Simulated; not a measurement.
From one set of inputs to another, one input at a time: crystal pulling from the melt: segregation, interface stability, heat balance and point-defect regime. Computed by a small Python program. Command: `OMP_NUM_THREADS=1 python calculate.py 3023825 3023826 out.jsonl pull ladder`. One thread of a shared host (Intel(R) Xeon(R) Processor @ 2.30GHz), about 0.03 s of CPU time with the checks.

A dilute solute; steady pulling with a flat interface unless it is found unstable.

The inputs printed are set A. Set A is modelled on gallium in silicon; the values taken over come from a set modelled on germanium in silicon. Inputs not listed in the table keep their values of set A, so the rows need not describe a real material.

Inputs (values chosen for the exercise, modelled on gallium in silicon):
```
quantity,value,unit
equilibrium coefficient k0,0.0084,-
initial melt concentration C0,1.3e+17,1/cm^3
diffusivity in the melt D,0.00026,cm^2/s
kinematic viscosity nu,0.0036,cm^2/s
crystal rotation,15,rpm
pull rate V,0.36,mm/min
gradient in the melt G_L,16,K/cm
solid conductivity k_S,23.5,W/(m K)
melt conductivity k_L,55,W/(m K)
latent heat per volume L,4120,J/cm^3
melting point T_m,1685,K
interface energy gamma,0.34,J/m^2
frozen fraction g,0.34,-
critical ratio xi_c,0.15,mm^2/(min K)
```

Loss from the melt surface: none.

Constants: k_B = 1.380649e-23 J/K.

Method:
- delta = 1.61 D^(1/3) nu^(1/6) omega^(-1/2), omega = 2 pi rpm/60; k_eff = k0/[k0 + (1 - k0) exp(-V delta/D)] (Burton, Prim and Slichter); the melt at the interface is enriched by k_eff/k0.
- Axial profile: C_s = k_eff C0 (1 - g)^(k_eff - 1); bulk melt C_L = C_s/k_eff. Usable fraction: the g at which C_s has changed by 30 % from its first value (0.99 at most).
- k_S G_S = k_L G_L + L V; the largest rate for this G_S, with G_L = 0, is k_S G_S/L. Voronkov: the crystal grows vacancy-rich if V/G_S > xi_c and interstitial-rich if below; at fixed G_L the neutral rate solves V = xi_c G_S(V).
- Liquidus slope per concentration (van 't Hoff): |m| = k_B T_m^2 (1 - k0)/L. Solute gradient at the interface: G_C = (V/D) C_s (1 - k0)/k0. Constitutional supercooling sets in when |m| G_C > G_L. Critical C_s from the equality.
- Mullins-Sekerka for a thick solute layer: a ripple of wave number w grows if S(w) = -Gam w^2 - G* + |m| G_C (w* - V/D)/(w* - (1 - k0) V/D) > 0, Gam = gamma T_m/L, G* = (k_S G_S + k_L G_L)/(k_S + k_L), w* = V/(2D) + sqrt((V/(2D))^2 + w^2).
- The critical C_s is that at which the maximum of S over w is zero.

Each row keeps all changes above it:
```
input moved,from,to,"critical C_s, Mullins-Sekerka (1/cm^3)",gradient in the solid G_S (K/cm),usable fraction
set A,-,-,9.9600e+18,47.966,0.23261
gradient in the melt G_L (K/cm),16,10,6.6861e+18,33.923,0.23261
equilibrium coefficient k0,0.0084,0.32,5.4881e+20,33.923,0.32654
initial melt concentration C0 (1/cm^3),1.3e+17,1.1e+20,5.4881e+20,33.923,0.32654
kinematic viscosity nu (cm^2/s),0.0036,0.0034,5.4881e+20,33.923,0.32647
pull rate V (mm/min),0.36,1.8,1.9437e+20,76.000,0.35632
melt conductivity k_L (W/(m K)),55,63.4,1.8828e+20,79.574,0.35632
diffusivity in the melt D (cm^2/s),0.00026,0.00016,1.1750e+20,79.574,0.37335
```

Which inputs carry the difference?

Critical C_s, Mullins-Sekerka goes from 9.96e18 to 1.17e20, a factor 11.8 in all. The largest single move comes from equilibrium coefficient k0 (a factor 82.1), and pull rate V works against it (a factor 0.354). Gradient in the solid G_S goes from 48.0 to 79.6, a factor 1.66 in all. The largest single move comes from pull rate V (a factor 2.24), and gradient in the melt G_L works against it (a factor 0.707). Usable fraction goes from 0.233 to 0.373, a factor 1.61 in all. The largest single move comes from equilibrium coefficient k0 (a factor 1.40). The single moves hold for this order of the switches; the total does not depend on the order.

Caution (all rows): the onset wavelength exceeds the stirred boundary layer, so flow cuts off the solute field assumed in this theory.

Extremes, crossings and ranges named in words are read from the listed rows.
